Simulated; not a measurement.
Low-temperature mobility of a two-dimensional electron gas with static screening: one step, computed by a small program. Command: `OMP_NUM_THREADS=1 python calculate.py 3031066 3031067 out.jsonl twodeg walk`. One thread of a shared host (Intel(R) Xeon(R) Processor @ 2.30GHz), about 0.02 s of CPU time with the checks.

One subband is filled, the gas is degenerate and scatters at the Fermi circle; one permittivity serves on both sides of the interface. All formulas are in SI units, masses times m_0. Piezoelectric and polar phonons are left out, and n_s is taken as set by a gate, independent of N_i.

Task: Remote charges. Form factors of a sheet of zero thickness: G(q) = 1, P(q) = exp(-q d). Dielectric function eps(q) = 1 + q_TF G(q)/q, with q = 2 k_F sin(theta/2). Remote charges: <|U|^2> = N_i [e^2 P(q)/(2 eps eps_0 q)]^2. 1/tau_t = (m/(pi hbar^3)) int_0^pi (1 - cos theta) <|U|^2>/eps(q)^2 dtheta; the quantum rate 1/tau_q drops the factor (1 - cos theta); 200 Gauss-Legendre points in s with theta = pi s^2, s from 0 to 1; mu = e tau_t/m.

Inputs (values chosen for the exercise, modelled on a ZnO heterojunction):
```
quantity                                        value    unit
in-plane mass m                                 0.297     m_0
permittivity eps                                 8.34       -
roughness height Delta                           0.74      nm
correlation length Lambda                         9.6      nm
remote charge density N_i                     6.2e+10  1/cm^2
distance d of the charges from the interface       14      nm
```

Wave function: ideal sheet. Roughness spectrum: exponential.

k_F = 0.6864684 1/nm

q_TF = 1.345920 1/nm

effective field F = 0.8290346 MV/cm

Constants: m_0 = 9.1093837015e-31 kg; hbar = 1.054571817e-34 J s; e = 1.602176634e-19 C; eps_0 = 8.8541878128e-12 F/m.

Give: tau_t, charges; tau_q, charges; remote-charge mobility; tau_t/tau_q, charges.

Result:

tau_t, charges = 10805 ps

tau_q, charges = 26.61 ps

remote-charge mobility = 6.399e+07 cm^2/(V s)

tau_t/tau_q, charges = 406.0
